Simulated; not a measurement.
Diffusion-limited precipitation (Ham) of oxygen in silicon, with curvature and internal gettering. Changing the time t. Computed by a small Python program. Command: `OMP_NUM_THREADS=1 python calculate.py 3012181 3012182 out.jsonl oxyprecip sweep`. One thread of a shared host (Intel(R) Xeon(R) Processor @ 2.30GHz), about 0.02 s of CPU time with the checks.

N equal spheres grow from a supersaturated solution; each draws the steady flux of an isolated sphere, and the matrix concentration C falls as they grow.

Inputs (values chosen for the exercise, modelled on interstitial oxygen and iron in Czochralski silicon):

| quantity | value | unit |
|---|---|---|
| oxygen concentration C0 | 5.4e+17 | 1/cm^3 |
| solubility prefactor | 9.2e+22 | 1/cm^3 |
| solubility energy | 1.51 | eV |
| diffusion prefactor | 0.14 | cm^2/s |
| diffusion energy | 2.55 | eV |
| oxygen density in the precipitate C_p | 4.6e+22 | 1/cm^3 |
| interface energy gamma | 0.59 | J/m^2 |
| precipitate density N | 1.5e+08 | 1/cm^3 |
| starting radius r0 | 5 | nm |
| temperature T | 1025 | C |

Constants: k_B = 8.617333262e-05 eV/K; k_B = 1.380649e-23 J/K.

Method:
- C* and D are prefactor x exp(-energy/(k_B T)); S = C0/C*; capillary length l = 2 gamma/(C_p k_B T); critical radius r_c = l/ln S (strain ignored).
- Temperatures in kelvin are T(C) + 273.15.
- dr/dt = D (C - C* exp(l/r))/(C_p r), C = C0 - (4 pi/3) N C_p (r^3 - r0^3), integrated adaptively (tolerance 1e-10); oxygen precipitated = C0 - C, its share of the excess = (C0 - C)/(C0 - C*).

One run for each value:

| time t (h) | radius r (nm) | oxygen precipitated (1/cm^3) | share of the excess precipitated |
|---|---|---|---|
| 0.1 | 5.9 | 2.468e+12 | 5.966e-06 |
| 0.3 | 7.5 | 8.679e+12 | 2.098e-05 |
| 3 | 18.8 | 1.888e+14 | 4.563e-04 |
| 10 | 33.7 | 1.106e+15 | 2.674e-03 |
| 30 | 58.2 | 5.680e+15 | 1.373e-02 |
| 100 | 104.8 | 3.323e+16 | 8.033e-02 |
| 300 | 170.1 | 1.424e+17 | 3.442e-01 |
| 1000 | 233.3 | 3.670e+17 | 8.873e-01 |

Give the missing row, time t (h) = 1.

Computed row:
```
time t (h)  radius r (nm)  oxygen precipitated (1/cm^3)  share of the excess precipitated
1                    11.5                     4.047e+13                         9.783e-05
```

Interpolating between the two neighbouring rows (the first column on a logarithmic scale, the others too where they are positive) misses most in oxygen precipitated (1/cm^3), by 7.3 %. Over the rows, radius r (nm) rises from 5.95 to 233 (exponent d ln y / d ln x 0.21 between the first rows and 0.26 between the last); oxygen precipitated (1/cm^3) rises from 2.47e12 to 3.67e17 (exponent d ln y / d ln x 1.1 between the first rows and 0.79 between the last); share of the excess precipitated rises from 5.97e-6 to 0.887 (exponent d ln y / d ln x 1.1 between the first rows and 0.79 between the last).
